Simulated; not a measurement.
From one set of inputs to another, one input at a time: silicon, its oxide and volatile SiO: active and passive oxidation, oxide removal in vacuum and hydrogen. Computed by a small Python program. Command: `OMP_NUM_THREADS=1 python calculate.py 3010464 3010465 out.jsonl sioeq ladder`. One thread of a shared host (Intel(R) Xeon(R) Processor @ 2.30GHz), about 0.01 s of CPU time with the checks.

Ideal gases, pure solids, standard pressure 1e5 Pa; N_Si = 49.9 atoms/nm^3, N_ox = 22.1 SiO2/nm^3, masses SiO 44.085 u and O2 31.998 u.

The inputs printed are set A. Inputs not listed in the table keep their values of set A, so the rows need not describe a real material.

Inputs (values chosen for the exercise, modelled on the Si-O-H system): dH of Si + SiO2 -> 2 SiO(g) = 687.6 kJ/mol; dS of Si + SiO2 -> 2 SiO(g) = 328 J/(mol K); temperature T = 1340 K; total pressure p = 100000 Pa; oxidant fraction y = 86 ppm; gas diffusivity of the oxidant at 273 K and 1e5 Pa = 0.89 cm^2/s; diffusivity ratio D(SiO)/D(oxidant) = 0.68; boundary layer delta = 0.32 cm; oxide thickness d = 1.4 nm; evaporation coefficient alpha of SiO = 0.013.

Ambient: H2O in hydrogen.

Constants: R = 8.314462618 J/(mol K); u = 1.6605390666e-27 kg; k_B = 1.380649e-23 J/K.

Method:
- At the Si/SiO2 contact p_eq(SiO) = 1e5 Pa x exp[-(dH - T dS)/(2 R T)]. Free evaporation: flux = alpha p_eq/sqrt(2 pi M k_B T); two SiO remove one SiO2, so the oxide thins at flux/(2 N_ox).
- Wagner's model: across one boundary layer the oxidant flows in and SiO out, Si + H2O -> SiO + H2, so p_SiO(surface) = p_ox/ratio of diffusivities. Oxide forms when this reaches p_eq: p_c = [D(SiO)/D(ox)] p_eq. D = D0 (T/273)^1.75 (1e5/p); etch rate when active = D p_ox/(delta k_B T N_Si). The oxidant pressure at the surface is taken as zero.
- p_ox = y p.

Each row keeps all changes above it; columns: (1) input moved; (2) from; (3) to; (4) critical pressure p_c (Pa); (5) temperature above which the surface stays bare (K); (6) time to remove the oxide in vacuum (s):
```
(1)                                         (2)    (3)     (4)     (5)      (6)
set A                                         -      -   0.994  1440.7  0.30039
temperature T (K)                          1340   1490  22.209  1440.7  0.01418
total pressure p (Pa)                    100000   5000  22.209  1304.6  0.01418
dS of Si + SiO2 -> 2 SiO(g) (J/(mol K))     328    332  28.249  1294.7  0.01115
oxidant fraction y (ppm)                     86     11  28.249  1216.4  0.01115
boundary layer delta (cm)                  0.32   0.64  28.249  1216.4  0.01115
diffusivity ratio D(SiO)/D(oxidant)        0.68   0.77  31.987  1212.0  0.01115
dH of Si + SiO2 -> 2 SiO(g) (kJ/mol)      687.6  680.7  42.259  1199.8  0.00844
```

Critical pressure p_c goes from 0.994 to 42.3, a factor 42.5 in all. The largest single move comes from temperature T (a factor 22.3). Temperature above which the surface stays bare goes from 1440 to 1200, a factor 0.833 in all. The largest single move comes from total pressure p (a factor 0.905). Time to remove the oxide in vacuum goes from 0.300 to 0.00844, a factor 0.0281 in all. The largest single move comes from temperature T (a factor 0.0472). The single moves hold for this order of the switches; the total does not depend on the order.

Caution (all rows): real oxides go by voids that nucleate and spread, which takes longer than uniform thinning.

Extremes, crossings and ranges named in words are read from the listed rows.
